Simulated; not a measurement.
# Interface traps by the conductance method, a continuum of levels, step by step

A small program, about 0.01 s, one thread, Intel Xeon 2.30GHz (shared host): `OMP_NUM_THREADS=1 python calculate.py 2030005 2030006 out.jsonl` Printed values are rounded.

MOS capacitor on an n-type substrate; psi is the band bending, negative in depletion; only majority carriers are counted. The traps exchange electrons with the conduction band; their admittance lies in parallel with Cd, and that pair in series with Cox and Rs. w = 2 pi f.

Values chosen for this exercise; band and dielectric values close to those of silicon: temperature T = 350 K; relative permittivity eps_r = 11.8; donor density Nd = 4.6e16 cm^-3; equivalent oxide thickness EOT = 3.7 nm; band bending psi ps = -0.095 V; capture cross-section for electrons sn = 1.5e-17 cm^2; thermal velocity vth = 2.5e7 cm/s; interface trap density Dit = 1.2e12 cm^-2 eV^-1; series resistance times area Rs = 0.0055 ohm cm^2; signal frequency f = 52000 Hz.

Constants: q = 1.602176634e-19 C, kB = 1.380649e-23 J/K, Vt = kB T/q, eps0 = 8.8541878128e-14 F/cm where lengths are in cm. Results are converted to the units shown.

## Capacitances and time constant

Cox = 3.9 eps0/EOT, LD = sqrt(eps0 eps_r Vt/(q Nd)), u = psi/Vt, Cd = (eps0 eps_r/(sqrt(2) LD)) |exp(u) - 1|/sqrt(exp(u) - u - 1); ns = Nd exp(u); tau = 1/(sn vth ns), Cit = q Dit (Dit per eV).

Cox = 933.279 nF/cm^2
Cd = 230.942 nF/cm^2
ns = 1.97160e15 cm^-3
tau = 1.35254e-6 s
Cit = 192.261 nF/cm^2

## Parallel conductance and capacitance

With x = w tau: Gp/w = Cit ln(1 + x^2)/(2 x), Cp = Cd + Cit arctan(x)/x.

x = 0.441910
Gp/w = 38.8047 nF/cm^2
Cp = 411.977 nF/cm^2

The peak of Gp/w lies at x = 1.98 with the height 0.402 Cit; this frequency gives 0.202 Cit.

## What the bridge reads

Z = Rs + 1/(i w Cox) + 1/(Gp + i w Cp); the bridge reads 1/Z = Gm + i w Cm.

Cm = 286.330 nF/cm^2
Gm/w = 18.8078 nF/cm^2

## Extraction from the readings

Ignoring Rs: Gp/w = w Cox^2 Gm/[Gm^2 + w^2 (Cox - Cm)^2].

extracted Gp/w = 39.1069 nF/cm^2

The uncorrected series resistance makes this 0.78 % above the true Gp/w.

Cost: the run behind this took under 0.01 s on one thread of Intel Xeon at 2.3 GHz. The machine was shared with other jobs.
